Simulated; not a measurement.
Inside a calculation. Model: self-consistent Fermi level with native defects, at growth and after a quench. Computed by a small Python program that keeps every step. Command: `OMP_NUM_THREADS=1 python calculate.py 3003383 3003384 out.jsonl scfermi walk`. One thread of a shared host (Intel(R) Xeon(R) Processor @ 2.30GHz), about 0.06 s of CPU time with the checks. Intermediate numbers are printed to about 7 digits and carried at full precision; extremes and crossings named in words are read from the listed rows.

Energies are counted from the top of the valence band (VBM); when the gap shrinks with temperature the conduction band moves and the levels stay. D and A draw on one reservoir with opposite signs, as the two vacancies of a compound do.

Inputs (values chosen for the exercise, with bands modelled on ZnSe): gap E_g at 300 K = 2.65 eV; slope -dE_g/dT above 300 K = 0.0007 eV/K; electron mass m_e = 0.146 m_0; valleys M_c = 1; hole mass m_h = 0.756 m_0; E_f of the neutral native donor D = 2.035 eV; E_f of the neutral native acceptor A = 1.564 eV; shift s of the chemical potential = 0.099 eV; site density N_s = 2.8e+22 cm^-3; dopant density N_X = 0 cm^-3; growth temperature T_g = 1300 K; temperature of use T = 400 K.

Added shallow dopant: none.

levels of D above the VBM, most positive state first (eV): [1.06, 1.21]

levels of A above the VBM, (0/-1) first (eV): [0.852, 1.17, 1.35]

Constants: m_0 = 9.1093837015e-31 kg; k_B = 1.380649e-23 J/K; h = 6.62607015e-34 J s; k_B = 8.617333262e-05 eV/K.

## Formation energies at E_F = 0

E_f(D, 0) = input + s and E_f(A, 0) = input - s; E_f(q, E_F = 0) follows from the levels, eps(q/q-1) = E_f(q - 1) - E_f(q) at E_F = 0.

E_f(q, E_F = 0) (eV): D(+2) -0.136, D(+1) 0.924, D(0) 2.134, A(0) 1.465, A(-1) 2.317, A(-2) 3.487, A(-3) 4.837

## Bands at growth

E_g(T) = E_g - slope x max(0, T - 300 K). N_c = 2 M_c (2 pi m_e k_B T/h^2)^(3/2) and N_v = 2 (2 pi m_h k_B T/h^2)^(3/2), masses in units of m_0. At growth T = T_g.

E_g(T_g) = 1.95 eV

N_c(T_g) = 1.262800e+19 cm^-3

N_v(T_g) = 1.487948e+20 cm^-3

k_B T_g = 0.1120253 eV

## Charges across the gap at T_g

n = N_c F_1/2((E_F - E_g)/k_B T), p = N_v F_1/2(-E_F/k_B T). F_1/2(eta) = (2/sqrt(pi)) int_0^infinity sqrt(x)/(1 + exp(x - eta)) dx, by the trapezoid rule in t = sqrt(x) with step 0.02 up to t = 12 (for eta < -12 by exp(eta) - exp(2 eta)/2^(3/2)). In equilibrium c_q = N_s exp(-(E_f(q, 0) + q E_F)/k_B T). Net charge = p - n + sum q c_q; the log ratio is ln(positive charge/negative charge). Entries near or above N_s lie outside the dilute limit and only show that E_F cannot go there.

Densities (cm^-3):
```
E_F (eV)             n             p   charge on D   charge on A  log ratio
0.098     8.348124e+11  5.453500e+19  3.278109e+22  6.993668e+13   19.95532
0.390     1.131359e+13  4.528798e+18  1.786931e+20  9.494622e+14   12.15847
0.682     1.533241e+14  3.375160e+17  9.883462e+17  1.317380e+16    4.60002
0.975     2.096406e+15  2.470181e+16  6.413837e+15  2.404687e+17   -2.05356
1.268     2.864448e+16  1.806608e+15  1.167810e+14  2.222967e+19   -9.35638
1.560     3.843524e+17  1.333073e+14  6.717403e+12  2.283182e+22  -18.90962
1.852     4.628304e+18  9.836539e+12  4.853234e+11  5.187204e+25  -29.24554
```

## Equilibrium at growth

E_F is the root of the log ratio, by 50 bisections between -0.5 eV and E_g + 0.5 eV.

E_F at growth = 0.8806168 eV

n at growth = 9.027955e+14 cm^-3

p at growth = 5.735819e+16 cm^-3

Defects at growth:
```
state  E_f (eV)     c (cm^-3)
D(+2)  1.625234  1.401296e+16
D(+1)  1.804617  2.825567e+15
D(0)   2.134000  1.493373e+14
A(0)   1.465000  5.857546e+16
A(-1)  1.436383  7.562333e+16
A(-2)  1.725766  5.712005e+15
A(-3)  2.195150  8.651790e+13
```

total D = 1.698787e+16 cm^-3

total A = 1.399973e+17 cm^-3

The largest part of the positive charge comes from holes (65 %) and that of the negative charge from charged A (99 %).

## After the quench to T

After a quench the totals of D and A stay as grown, and each is shared among its charge states with weights exp(-(E_f(q, 0) + q E_F)/k_B T).

E_F after the quench = 0.8127541 eV

n after the quench = 1.167322e-04 cm^-3

p after the quench = 1.460536e+09 cm^-3

Frozen defects:
```
state     c (cm^-3)  share of its total
D(+2)  1.697485e+16        9.992335e-01
D(+1)  1.302100e+13        7.664880e-04
D(0)   1.286962e+08        7.575773e-09
A(0)   1.060357e+17        7.574122e-01
A(-1)  3.396057e+16        2.425802e-01
A(-2)  1.071209e+12        7.651643e-06
A(-3)  1.823365e+05        1.302429e-12
```

The material is semi-insulating, weakly p-type with 1.46e9 carriers per cm^3. E_F lies within 1.1 k_B T of the level of A at 0.852 eV.

## Slow cooling against a quench

Each E_F by bisection; full equilibrium lets the defects form and vanish at every T.

Two histories (densities in cm^-3):
```
T (K)  E_F, equilibrium (eV)             n             p   all defects  E_F, frozen (eV)     n, frozen     p, frozen
1120                0.897760  5.039610e+13  1.085790e+16  2.049522e+16         0.8138581  2.112795e+13  2.589801e+16
940                 0.924454  1.097970e+12  1.011428e+15  1.417056e+15         0.7757765  1.751709e+11  6.339496e+15
760                 0.958238  4.659670e+09  2.941314e+13  3.387401e+13         0.7776940  2.958799e+08  4.632124e+14
580                 0.995873  8.044435e+05  9.849300e+10  1.008637e+11         0.7949058  1.442910e+04  5.491128e+12
400                 1.037051  7.820061e-02  2.180182e+06  2.145720e+06         0.8127541  1.167322e-04  1.460536e+09
```

At 400 K equilibrium would leave 2.15e6 defects per cm^3 against 1.57e17 frozen in, and E_F differs by -0.224 eV. Both histories end semi-insulating. Real samples lie between, set by the temperature at which diffusion stops.

Checks made by the program: neutrality at growth (relative difference below 1e-10).
